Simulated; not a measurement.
# Which input was changed?

Model: time-domain thermoreflectance: layered heat flow under a modulated pulse train, and what the signal ratio measures. Computed by a small Python program. Command: `OMP_NUM_THREADS=1 python calculate.py 3110964 3110965 out.jsonl tdtr which`. One thread of a shared host (Intel(R) Xeon(R) Processor @ 2.30GHz), about 0.8 s of CPU time with the checks.

Pulses repeat at 80 MHz; heat is laid down at the surface, all layers are isotropic.

Inputs (values chosen for the exercise, modelled on aluminium on GaAs): metal thickness d = 81 nm; metal conductivity = 190 W/(m K); metal heat capacity = 2.42 MJ/(m^3 K); boundary conductance G under the metal = 230 MW/(m^2 K); substrate conductivity kappa = 49.1 W/(m K); substrate heat capacity C = 1.73 MJ/(m^3 K); modulation frequency f = 10 MHz; spot radius w (1/e^2, pump and probe) = 4 micrometre; delay t = 200 ps.

Stack: metal, substrate.

Method:
- For radial wave number k and angular frequency W each layer has u = sqrt(4 pi^2 k^2 + i W C/kappa) and gamma = kappa u. Surface impedance from below: Z = 1/gamma for the substrate; a layer of thickness L maps Z to (Z + tanh(u L)/gamma)/(1 + gamma Z tanh(u L)); a boundary adds 1/G.
- Response per absorbed watt H(W) = 2 pi int_0^(2/w) Z(k, W) exp(-pi^2 k^2 w^2) k dk by 20 Gauss-Legendre points.
- Signal: X + iY = sum_(m = -M..M) H(2 pi (f + m f_r)) exp(i 2 pi m f_r t) exp(-pi (m/M)^2 x 4), f_r = 80 MHz, M = 4000, with H(-W) the complex conjugate of H(W); V_in = X, V_out = Y, ratio = -V_in/V_out.

Task: One of these inputs alone was changed, within the range given: substrate conductivity kappa (24.55 to 98.2); modulation frequency f (5 to 20); spot radius w (1/e^2, pump and probe) (2 to 8); delay t (100 to 400). Which one, and to what value?

Results:
```
run     ratio -V_in/V_out  phase of H(2 pi f) (degrees)  V_in (K/mW)
before           6.438599                     -38.63350     1.089360
after            5.556030                     -41.08567     1.094190
```

Result:

Each candidate set to reproduce ratio -V_in/V_out, and what it then gives:
```
candidate                                           range searched  value needed  phase of H(2 pi f) (degrees)  V_in (K/mW)
substrate conductivity kappa (W/(m K))               24.55 to 98.2         35.40                       -41.086       1.0942
modulation frequency f (MHz)                               5 to 20         6.243                       -36.790       1.1464
spot radius w (1/e^2, pump and probe) (micrometre)          2 to 8  out of reach                             -            -
delay t (ps)                                            100 to 400         341.3                       -38.633       0.9749
```

Only substrate conductivity kappa fits every result: it went from 49.1 to 35.4 W/(m K). The next best candidate, modulation frequency f, misses one result by 10 %.
